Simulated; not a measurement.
Six-band k.p model of the valence band of a wurtzite crystal: sweeps and comparisons. A value that a table varies takes the place of the one given here.

At k = 0: E1 = D1c + D2c + Te + Le (pure HH); E2, E3 = Le + u +/- sqrt(u^2 + 2 D3c^2), u = (D1c - D2c + Te)/2, D1c = Dcr, D2c = D3c = Dso/3. The weight of LH in state 2 is fL = (E2 - Le)^2/((E2 - Le)^2 + 2 D3c^2). Relative strengths of transitions to the conduction band: for E perpendicular to c (TE) 1/2, fL/2, (1 - fL)/2; for E along c (TM) 0, 1 - fL, fL, with one momentum element for both directions.

Strain of a c-plane layer: exx = eyy = e_par, ezz = -2 (C13/C33) e_par; Le = D1 ezz + D2 (exx + eyy), Te = D3 ezz + D4 (exx + eyy).

Conduction edge: Ec = (top of the unstrained valence band) + Eg + (a1 + D1) ezz + (a2 + D2)(exx + eyy).
Constants: kB = 8.617333262e-05 eV/K.

Inputs chosen for the exercise (near those of AlN; not measured data): Dcr = -0.1384 eV (crystal-field splitting); Dso = 0.0189 eV (spin-orbit splitting); Eg = 6.263 eV (direct gap at Gamma from the top of the unstrained valence band); a1 = -3.54 eV (gap potential along c); a2 = -12.01 eV (gap potential in the plane); D1 = -17.54 eV; D2 = 8.24 eV; D3 = 8.52 eV; D4 = -4.09 eV; C13 = 112 GPa; C33 = 391 GPa; T = 200 K (temperature); e_par = -0.0103 (exx = eyy of a c-plane layer).

## Strain and the order of the valence edges

Edges from the unstrained top. Degree of polarisation (TE - TM)/(TE + TM), each state weighted by exp(E/kT) alone (equal densities of states).

Results:

| e_par (%) | E1 (meV) | E2 (meV) | E3 (meV) | fL | lowest transition (eV) | polarisation |
|---|---|---|---|---|---|---|
| -2.00 | -402.0 | -413.9 | -531.8 | 0.994 | 6.5743 | 0.991 |
| -1.50 | -334.7 | -345.8 | -400.0 | 0.972 | 6.5296 | 0.908 |
| -1.00 | -267.3 | -261.5 | -284.2 | 0.190 | 6.4792 | -0.211 |
| -0.50 | -200.0 | -132.2 | -213.6 | 0.012 | 6.3725 | -0.960 |
| 0.00 | -132.6 | 0.0 | -145.8 | 0.004 | 6.2630 | -0.996 |
| 0.50 | -65.3 | 132.5 | -78.3 | 0.002 | 6.1532 | -0.998 |
| 1.00 | 2.0 | 265.0 | -10.9 | 0.001 | 6.0433 | -0.999 |
| 1.50 | 69.4 | 397.6 | 56.5 | 0.001 | 5.9334 | -0.999 |
| 2.00 | 136.7 | 530.2 | 123.9 | 0.000 | 5.8235 | -1.000 |

What does this show, and why?

E1 = E2 requires Dcr + Te = 0, which here falls at e_par = -1.06 %, inside the sweep: state 1 is on top for smaller e_par and state 2 beyond. The polarisation goes from +0.99 to -1.00 and changes sign between -1.50 and -1.00 %; the lowest transition moves by -188 meV per 1 % on average.

## Crystal field against spin-orbit coupling

No strain; Dcr is varied.

Results:

| Dcr (meV) | Dcr/Dso | E1 (meV) | E2 (meV) | E3 (meV) | E1 - E2 (meV) | E1 - E3 (meV) | fL |
|---|---|---|---|---|---|---|---|
| -50.4 | -2.67 | -44.1 | 1.4 | -58.1 | -45.5 | 14.0 | 0.023 |
| -25.2 | -1.33 | -18.9 | 2.3 | -33.8 | -21.2 | 14.9 | 0.065 |
| -12.6 | -0.67 | -6.3 | 3.5 | -22.4 | -9.8 | 16.1 | 0.136 |
| -6.3 | -0.33 | 0.0 | 4.6 | -17.2 | -4.6 | 17.2 | 0.211 |
| 0.0 | 0.00 | 6.3 | 6.3 | -12.6 | 0.0 | 18.9 | 0.333 |
| 6.3 | 0.33 | 12.6 | 8.9 | -8.9 | 3.7 | 21.5 | 0.500 |
| 12.6 | 0.67 | 18.9 | 12.6 | -6.3 | 6.3 | 25.2 | 0.667 |
| 25.2 | 1.33 | 31.5 | 22.4 | -3.5 | 9.1 | 35.0 | 0.864 |
| 50.4 | 2.67 | 56.7 | 45.8 | -1.7 | 10.9 | 58.4 | 0.964 |

What does this show?

At Dcr = 0 the cubic pattern returns: E1 = E2, E3 lies Dso = 18.9 meV lower and fL = 0.333 (1/3). For large positive Dcr, E1 - E2 tends to 2 Dso/3 = 12.6 meV (last row 10.9) and state 2 turns LH-like; for negative Dcr state 2 rises to the top and turns CH-like (98 % in the first row). In every row the two splittings add up to Dcr + Dso and multiply to (2/3) Dcr Dso.

## What each parameter does

Splittings at k = 0 under the strain, fL and the lowest transition. Each row changes one parameter from the base and keeps the others.

Results:

| case | E1 - E2 (meV) | E1 - E3 (meV) | fL | lowest transition (eV) |
|---|---|---|---|---|
| base | -2.74 | 17.77 | 0.2521 | 6.4849 |
| e_par = -0.00824 | -26.51 | 14.63 | 0.0493 | 6.4427 |
| Dcr = -0.16608 eV | -27.24 | 14.59 | 0.0476 | 6.4880 |
| a2 = -9.608 eV | -2.74 | 17.77 | 0.2521 | 6.4354 |
| D2 = 9.888 eV | -2.74 | 17.77 | 0.2521 | 6.4849 |
| Dso = 0.01512 eV | -2.78 | 14.03 | 0.2350 | 6.4859 |
| a1 = -2.832 eV | -2.74 | 17.77 | 0.2521 | 6.4891 |
| D3 = 10.224 eV | 3.63 | 21.45 | 0.4967 | 6.4776 |
| C33 = 469.2 GPa | -9.54 | 16.19 | 0.1394 | 6.4900 |

How do the results move?

The largest shifts from the base row, up to three for each result and ties (the steps differ in size, so this ranks the rows, not the parameters). E1 - E2 (meV): Dcr -24.50, e_par -23.76, C33 -6.79; unchanged at the printed digits by a2, D2 and a1. E1 - E3 (meV): Dso -3.74, D3 +3.68, Dcr -3.18; unchanged at the printed digits by a2, D2 and a1. fL: D3 +0.2446, Dcr -0.2045, e_par -0.2028; unchanged at the printed digits by a2, D2 and a1. lowest transition (eV): a2 -0.0495, e_par -0.0422, D3 -0.0073; unchanged at the printed digits by D2. D1 and D2 shift all valence edges and the conduction edge alike, so they drop out of splittings and transitions.

A small program: `OMP_NUM_THREADS=1 python calculate.py 1050537 1050538 out.jsonl`; about 0.01 s, one thread, shared Intel(R) Xeon(R) Processor @ 2.30GHz.
